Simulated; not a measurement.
## Repeaters on a long line

k repeaters of size h (resistance R0/h, input and output capacitance h C0 each) cut the line into k parts: t = k [0.69 (R0/h)(c Lr/k + 2 h C0) + 0.38 r c (Lr/k)^2 + 0.69 r (Lr/k) h C0]. The best size is h = sqrt(R0 c/(r C0)) for any k. Switched capacitance c Lr + 2 k h C0.

Values chosen for this exercise:
```
symbol,value,unit,meaning
R0,28000,ohm,resistance of a unit repeater
C0,0.2,fF,input capacitance of a unit repeater
Lr,1000,um,length of the long line
```

r = 1645.93 ohm/um
c = 0.0797149 fF/um

The same in every row: best h = 2.604.

Repeaters on a long line:
```
k    t at best h (ps)  t at h/2 (ps)  capacitance at best h (fF)  capacitance at h/2 (fF)
1             5.105e4        5.134e4                       80.76                    80.24
12               5430           5726                       92.21                    85.96
24               3446           3742                       104.7                    92.21
40               2738           3034                       121.4                    100.5
60               2478           2773                       142.2                    111.0
80               2424           2720                       163.0                    121.4
112              2494           2789                       196.4                    138.0
161              2737           3033                       247.4                    163.6
241              3252           3548                       330.7                    205.2
```

Read the table: what changes, and by how much?

The delay goes from 51000 through a minimum of 2420 (at k = 80 among the rows listed) to 3250 ps; the continuous optimum is k = Lr sqrt(0.38 r c/(1.38 R0 C0)) = 80.3. At the best row, halving their size costs 12.2 % in delay and saves 25.6 % of the switched capacitance.

A small program, about 0.01 s, one thread, Intel Xeon 2.30GHz (shared host): `OMP_NUM_THREADS=1 python calculate.py 2100054 2100055 out.jsonl`
